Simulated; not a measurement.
Competing polymorphs of an oxide film: bulk, surface, grain-boundary, dopant and field terms: one step, computed by a small program.

Phases: monoclinic m (reference), polar orthorhombic o, tetragonal t. Free energies per formula unit (f.u.); 1 J/m^2 x angstrom^3/nm = 6.241509 meV.

Question. Free energies of the grain. Area per volume: A = 3/R for a sphere; G = b + gamma Omega A.

Inputs (values chosen for the exercise, of the order of those of hafnia and zirconia): surface energy of m = 3.4 J/m^2; surface energy of o = 2.88 J/m^2; surface energy of t = 2.68 J/m^2; volume per formula unit Omega = 33.2 angstrom^3; grain radius R = 6.4 nm; temperature T = 300 K.

Geometry: free particles.

b (meV/f.u.): m 0.00, o 45.65, t 37.00

Give: area per volume A; G less G(m); G(o) - G(m); G(t) - G(o).

Answer.

area per volume A = 0.46875 1/nm

G less G(m) (meV/f.u.): m 0.00, o -4.86, t -32.94

G(o) - G(m) = -4.859 meV/f.u.

G(t) - G(o) = -28.08 meV/f.u.

The lowest phase is t, by 28.1 meV/f.u. over o, whereas the bulk terms alone favour m. Caution: this is an equilibrium ranking; real films often keep the phase that nucleates first on cooling from t.

Cost: the run behind this took 0.01 s of wall time on one thread of Intel Xeon at 2.3 GHz. The host was shared with other jobs, which can slow a run.
